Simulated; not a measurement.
From C_LF back to trap density D_0: MOS capacitor with interface traps: C-V stretch-out, conductance peak and subthreshold swing. Computed by a small Python program. Command: `OMP_NUM_THREADS=1 python calculate.py 3015255 3015256 out.jsonl mostraps inv`. One thread of a shared host (Intel(R) Xeon(R) Processor @ 2.30GHz), about 0.02 s of CPU time with the checks.

Energies at the interface are counted from the valence band. psi > 0 means bending towards depletion, so the surface potential is +psi. Boltzmann statistics, full ionisation, no quantum confinement. Traps are neutral when filled up to E_n, with a sharp (zero-temperature) occupation.

Inputs (values chosen for the exercise, modelled on InP, with an insulator like HfO2): gap E_g = 1.35 eV; electron mass m_e = 0.0816 m_0; valleys M_c = 1; hole mass m_h = 0.612 m_0; dielectric constant eps_s = 12.8; doping N = 1.3e+17 cm^-3; insulator constant eps_ox = 20.6; insulator thickness t_ox = 25 nm; work-function difference phi_ms = -0.21 V; fixed charge N_f = -1.5e+12 cm^-2; neutrality level E_n = 0.754 eV; band bending towards depletion psi = 0.55 V; temperature T = 300 K.

Substrate: p-type. Trap spectrum: flat.

Constants: m_0 = 9.1093837015e-31 kg; k_B = 1.380649e-23 J/K; h = 6.62607015e-34 J s; k_B = 8.617333262e-05 eV/K; eps_0 = 8.8541878128e-12 F/m; e = 1.602176634e-19 C.

Method:
- N_c = 2 M_c (2 pi m_e k_B T/h^2)^(3/2) and N_v = 2 (2 pi m_h k_B T/h^2)^(3/2), masses in units of m_0.
- n_i = sqrt(N_c N_v) exp(-E_g/2 k_B T); E_F = k_B T ln(N_v/N); phi_B = (k_B T/e) ln(N/n_i); L_D = sqrt(eps_s eps_0 k_B T/(e^2 N)); C_ox = eps_ox eps_0/t_ox.
- With u = psi/k_B T and r = (n_i/N)^2: F = sqrt(exp(-u) + u - 1 + r (exp(u) - u - 1)); Q_s = -sign(u) sqrt(2) eps_s eps_0 (k_B T/e) F/L_D; C_s = (eps_s eps_0/(sqrt(2) L_D)) |1 - exp(-u) + r (exp(u) - 1)|/F; at high frequency, below strong inversion, the terms in r are dropped.
- D(E) = D_0.
- E_F at the interface is E_s = E_F + psi; Q_it = -e int from E_n to E_s of D(E) dE; C_it = e D(E_s) (per volt); V_G = phi_ms + psi - (Q_s + Q_it + e N_f)/C_ox.
- C_LF = [1/C_ox + 1/(C_s + C_it)]^-1; C_HF = [1/C_ox + 1/C_s(HF)]^-1; high-low estimate D = [(1/C_LF - 1/C_ox)^-1 - (1/C_HF - 1/C_ox)^-1]/e; stretch-out |dV_G/d psi| = 1 + (C_s + C_it)/C_ox; swing factor at this bending (the subthreshold swing when psi lies between phi_B and 2 phi_B) S = ln(10) (k_B T/e)(1 + (C_s(HF) + C_it)/C_ox).

Task: A run gave the result below. Find the trap density D_0, known to lie between 2e+11 and 3.7e+11 cm^-2 eV^-1.

C_LF = 0.1475909 microF/cm^2

Result:

Each step takes the trial c = (a f_b - b f_a)/(f_b - f_a), f being the result less the target and a, b, c the logarithms of the listed values; c replaces end b, the old b replaces a if the sign of f changed, and otherwise f_a is halved.

Scan of the range:
```
trap density D_0 (cm^-2 eV^-1)  C_LF (microF/cm^2)
2.00e+11                                  0.145729
2.22e+11                                  0.147978
2.46e+11                                  0.150411
2.72e+11                                  0.153025
3.01e+11                                  0.155912
3.34e+11                                  0.159162
3.70e+11                                  0.162666
```

False position (Illinois rule, in the logarithm of the input) inside the bracket:
```
step        end a        end b        trial  C_LF (microF/cm^2)
1     2.00000e+11  2.22000e+11  2.18047e+11            0.147575
2     2.22000e+11  2.18047e+11  2.18199e+11            0.147591
3     2.22000e+11  2.18199e+11  2.18201e+11            0.147591
4     2.18199e+11  2.18201e+11  2.18200e+11            0.147591
```

C_LF rises at every point of a 13-point scan of the range (every second point is shown), so one value fits; it is bracketed by 2.00e11 and 2.22e11. Answer: trap density D_0 = 2.182e11 cm^-2 eV^-1.

Caution: traps deeper than about 24 k_B T and minority carriers reach equilibrium slowly or not at all, so the charges here are limits for very slow sweeps.
